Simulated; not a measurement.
# From one set of inputs to another, one input at a time

Model: X-ray photoelectron analysis of a thin oxide on a semiconductor: attenuation lengths, thickness, angle series and band offsets. Computed by a small Python program. Command: `OMP_NUM_THREADS=1 python calculate.py 3110283 3110284 out.jsonl xps ladder`. One thread of a shared host (Intel(R) Xeon(R) Processor @ 2.30GHz), about 0.01 s of CPU time with the checks.

The same element is seen in the oxide and in the substrate, at nearly the same kinetic energy; films are flat and uniform, and the work function is ignored.

The inputs printed are set A. Set A is modelled on SiO2 on silicon; the values taken over come from a set modelled on SiO2 on 4H-SiC. Inputs not listed in the table keep their values of set A, so the rows need not describe a real material.

Inputs (values chosen for the exercise, modelled on SiO2 on silicon):

| quantity | value | unit |
|---|---|---|
| photon energy | 2000 | eV |
| binding energy of the core level | 99.4 | eV |
| oxide density | 2.18 | g/cm^3 |
| oxide formula mass | 60.08 | g/mol |
| valence electrons per oxide formula | 16 | - |
| oxide gap | 8.84 | eV |
| substrate density | 2.33 | g/cm^3 |
| substrate formula mass | 28.09 | g/mol |
| valence electrons per substrate formula | 4 | - |
| substrate gap | 1.12 | eV |
| oxide thickness d | 0.57 | nm |
| emission angle from the normal | 0 | degrees |
| attenuation length over inelastic mean free path | 0.92 | - |
| carbon overlayer | 0.27 | nm |
| counts in the two peaks together | 20000 | - |
| valence band offset used to make the data | 4.67 | eV |
| core level less valence band top, substrate | 98.9 | eV |
| core level less valence band top, thick oxide | 98.33 | eV |
| field in the oxide | 0.75 | MV/cm |

Method:
- TPP-2M: lambda = E/(E_p^2 [b ln(c E) - C/E + D/E^2]) in angstrom, E_p = 28.8 sqrt(N_v rho/M), b = -0.10 + 0.944/sqrt(E_p^2 + E_g^2) + 0.069 rho^0.1, c = 0.191/sqrt(rho), U = N_v rho/M, C = 1.97 - 0.91 U, D = 53.4 - 20.8 U, with E = photon energy less binding energy in eV.
- Attenuation length L = factor x lambda.
- R_0 = (rho_o/M_o) L_o/((rho_s/M_s) L_s); peak ratio R = I_ox/I_sub = R_0 [exp(d/(L_o cos theta)) - 1]; hence d = L_o cos theta ln(1 + R/R_0). A carbon layer weakens both peaks alike, by exp(-d_C/(L_o cos theta)) if its L is taken equal to L_o. This R_0 leaves out intrinsic losses from the substrate peak, so calibrated values can be larger.
- With x = d/(L_o cos theta): d ln d/d ln R = (1 - exp(-x))/x = -d ln d/d ln R_0; counting error of R = 1/sqrt(N f (1 - f)), f the oxide share, which times the sensitivity gives that of d; an angle error adds tan(theta) d theta; d is proportional to L_o at fixed R_0. Assumed errors: 5 % in R_0, 1 degree, 5 % in L_o.
- Valence band offset = (E_core - E_v)(substrate) - (E_core - E_v)(oxide) + (core level separation at the interface, oxide less substrate). The separation is made here from the given offset; a uniform field F that raises the binding energy towards the surface shifts the oxide peak by e F <z>, <z> = d/(1 - exp(-x)) - d/x, x = d/(L_o cos theta), being the mean distance from the interface. Conduction band offset = oxide gap - substrate gap - valence band offset.

Each row keeps all changes above it:

| input moved | from | to | R_0 | apparent valence band offset (eV) | counting error of d (%) |
|---|---|---|---|---|---|
| set A | - | - | 0.54871 | 4.6918 | 2.6490 |
| counts in the two peaks together | 20000 | 10000 | 0.54871 | 4.6918 | 3.7462 |
| attenuation length over inelastic mean free path | 0.92 | 0.89 | 0.54871 | 4.6918 | 3.6821 |
| oxide density (g/cm^3) | 2.18 | 2.23 | 0.55831 | 4.6918 | 3.6447 |
| field in the oxide (MV/cm) | 0.75 | 0.49 | 0.55831 | 4.6843 | 3.6447 |
| oxide thickness d (nm) | 0.57 | 1.2 | 0.55831 | 4.7007 | 2.4641 |
| oxide gap (eV) | 8.84 | 8.89 | 0.55952 | 4.7007 | 2.4651 |

Where does the difference come from?

R_0 goes from 0.549 to 0.560, a factor 1.020 in all. The largest single move comes from oxide density (a factor 1.017). Apparent valence band offset goes from 4.69 to 4.70, a factor 1.0019 in all. The largest single move comes from oxide thickness d (a factor 1.004), and field in the oxide works against it (a factor 0.99839). Counting error of d goes from 2.65 to 2.47, a factor 0.931 in all. The largest single move comes from oxide thickness d (a factor 0.676), and counts in the two peaks together works against it (a factor 1.41). The single moves hold for this order of the switches; the total does not depend on the order.

Extremes, crossings and ranges named in words are read from the listed rows.
